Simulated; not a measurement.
Image-sensor pixel with a pinned photodiode, signal and noise: one step of the calculation.

A buried n layer between a heavily doped p+ surface layer and a p layer is emptied into a floating diffusion, read through a source follower with correlated double sampling (reset noise cancelled). One-dimensional abrupt junctions; no blooming, lag or crosstalk.

Task. Pinning voltage and diode capacity. With k = 1 + Nn/Np, the two depletion regions meet at depth x = a sqrt(k)/(1 + sqrt(k)) from the p+ side; pinning voltage Vp = q Nn x^2/(2 eps0 eps_r) - Vb. Electrons in the diode at zero bias: Nn A [a - x0 (1 + 1/sqrt(k))], x0 = sqrt(2 eps0 eps_r Vb/(q Nn)).

Parameters, values chosen for the exercise; material values close to those of silicon: relative permittivity of the semiconductor eps_r = 11.9; photodiode area A = 1 um^2; doping of the buried n layer Nn = 5.5e16 cm^-3; thickness of that layer a = 350 nm; doping of the p layer below Np = 2e15 cm^-3; built-in voltage Vb = 0.8 V.

Constants: q = 1.602176634e-19 C, eps0 = 8.8541878128e-14 F/cm where lengths are in cm. Results are converted to the units shown.

Wanted: k; x; Vp; diode capacity.

Result.

k = 28.500
x = 294.78 nm
Vp = 2.8337 V
diode capacity = 10218 electrons

Numbers from a small program (`OMP_NUM_THREADS=1 python calculate.py 2630102 2630103 out.jsonl`; about 0.01 s on one thread of a shared Intel Xeon 2.30GHz).
